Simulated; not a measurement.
Ellingham lines: oxide stability, oxygen pressures, gas ratios and reactions at interfaces: one step, computed by a small program. Command: `OMP_NUM_THREADS=1 python calculate.py 3000485 3000486 out.jsonl elling walk`. One thread of a shared host (Intel(R) Xeon(R) Processor @ 2.30GHz), about 0.01 s of CPU time with the checks.

dG = dH - T dS with constant dH and dS, pure solids at unit activity unless said otherwise, pressures in bar. The gas reaction is 2 H2 + O2 -> 2 H2O. Melting, changes of phase, lower oxides and carbides, which would bend or add lines, are left out.

Question. Temperature at which the supplied gas reduces oxide 1; reduction by carbon. With r* the gas ratio in equilibrium with oxide 1 (a higher ratio reduces it), r* = ratio at T_r = (dH_gas - dH_1)/(dS_gas - dS_1 + 2 R ln ratio), given only if between 300 and 2500 K. Carbon reduces oxide 1 at 1 bar of CO above T_C = (dH_C - dH_1)/(dS_C - dS_1); log10 p(CO) at T = (dG_1 - dG_C)/(2 R T ln 10).

Inputs (values chosen for the exercise, modelled on WO2 (oxide 1) and SiO2 (oxide 2)):
```
quantity                                       value       unit
dH of oxide 1                                 -583.9  kJ/mol O2
dS of oxide 1                                   -174  J/(mol K)
dH of the gas reaction                          -492  kJ/mol O2
dS of the gas reaction                          -110  J/(mol K)
temperature T                                    825          K
gas ratio supplied, reducing over oxidising  1.3e+06          -
dH of 2 C + O2 -> 2 CO                          -223  kJ/mol O2
dS of 2 C + O2 -> 2 CO                           175  J/(mol K)
```

Reactions per mole of O2: W + O2 -> oxide 1; Si + O2 -> oxide 2. Gas buffer: H2/H2O.

dG of oxide 1 = -440.35 kJ/mol O2

Constants: R = 8.314462618 J/(mol K).

Give: T_r; T_C; log10 p(CO).

Answer.

T_r: 308 K

T_C = 1034 K

log10 p(CO) = -2.310

The CO line falls with T because the reaction makes gas, while oxide lines rise, so they cross. Pumping CO down to 1e-6 bar lowers T_C to 624 K, where kinetics, not equilibrium, decide.
